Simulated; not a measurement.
# From one set of inputs to another, one input at a time

Model: sublimation growth of silicon carbide: vapour species, transport through an inert gas, growth rate and heat balance. Computed by a small Python program. Command: `OMP_NUM_THREADS=1 python calculate.py 3121461 3121462 out.jsonl pvt ladder`. One thread of a shared host (Intel(R) Xeon(R) Processor @ 2.30GHz), about 0.01 s of CPU time with the checks.

One-dimensional transport from source to seed; both surfaces are in equilibrium with SiC and carbon. Silicon is in excess in the vapour, so the carbon flux sets the growth. Molar volume of SiC 12.47 cm^3/mol; masses 28.09, 68.18 and 52.11 g/mol for Si, Si2C and SiC2.

The inputs printed are set A. Inputs not listed in the table keep their values of set A, so the rows need not describe a real material.

Inputs (values chosen for the exercise, of the order of those over SiC in contact with graphite): A(Si) = 12.82; B(Si) = 27490 K; A(Si2C) = 14.95; B(Si2C) = 34120 K; A(SiC2) = 15.13; B(SiC2) = 34130 K; seed temperature T = 2540 K; source less seed temperature = 28 K; gap L = 3.4 cm; inert gas pressure p = 480 Pa; diffusivity at 273 K and 1e5 Pa = 0.13 cm^2/s; temperature exponent of D = 1.76; sticking coefficient alpha = 0.34; thermal conductivity of the crystal = 0.18 W/(cm K); heat released per mole of SiC = 589 kJ/mol; boule length = 2.4 cm.

Constants: k_B = 1.380649e-23 J/K; u = 1.6605390666e-27 kg; N_A = 6.02214076e+23 1/mol.

Method:
- log10(p_i/Pa) = A_i - B_i/T.
- Si/C = (p_Si + 2 p_Si2C + p_SiC2)/(p_Si2C + 2 p_SiC2); the carbon carried is p_Si2C + 2 p_SiC2.
- D = D0 (T_m/273)^n (1e5/p) at the mean temperature T_m. Flux of species i: J_i = (p_source - p_seed)/(R_d + R_i), R_d = k_B T_m L/D, R_i = 2 sqrt(2 pi m_i k_B T_m)/alpha for the two surfaces. Growth rate = (J_Si2C + 2 J_SiC2) V_m/N_A.
- Excess silicon = (J_Si + 2 J_Si2C + J_SiC2)/(J_Si2C + 2 J_SiC2) - 1.
- The heat of growth q = rate x heat/V_m must flow back through the boule and raises its face by q h/k. With the back of the boule held at T, the face sits at T + x where x = q(T + x, dT - x) h/k; other heat flows are left out.

Each row keeps all changes above it:
```
input moved                                     from     to  growth rate (mm/h)  rate with self-heating (mm/h)  Si/C in the vapour at the seed
set A                                              -      -             0.41430                        0.33769                          1.6305
diffusivity at 273 K and 1e5 Pa (cm^2/s)        0.13  0.084             0.27639                        0.24038                          1.6305
sticking coefficient alpha                      0.34    0.9             0.28697                        0.24833                          1.6305
inert gas pressure p (Pa)                        480    840             0.16564                        0.15211                          1.6305
thermal conductivity of the crystal (W/(cm K))  0.18   0.27             0.16564                        0.15641                          1.6305
source less seed temperature (K)                  28     63             0.46243                        0.43628                          1.6305
boule length (cm)                                2.4    3.5             0.46243                        0.42481                          1.6305
seed temperature T (K)                          2540   2420             0.11049                        0.10836                          1.8932
```

Growth rate goes from 0.414 to 0.110, a factor 0.267 in all. The largest single move comes from seed temperature T (a factor 0.239), and source less seed temperature works against it (a factor 2.79). Rate with self-heating goes from 0.338 to 0.108, a factor 0.321 in all. The largest single move comes from seed temperature T (a factor 0.255), and source less seed temperature works against it (a factor 2.79). Si/C in the vapour at the seed goes from 1.63 to 1.89, a factor 1.16 in all. The largest single move comes from seed temperature T (a factor 1.16). The single moves hold for this order of the switches; the total does not depend on the order.

Caution (rows set A, diffusivity at 273 K and 1e5 Pa, sticking coefficient alpha, source less seed temperature, boule length): the vapour is not dilute in the inert gas, so convective (Stefan) flow, left out here, raises the flux.

Extremes, crossings and ranges named in words are read from the listed rows.
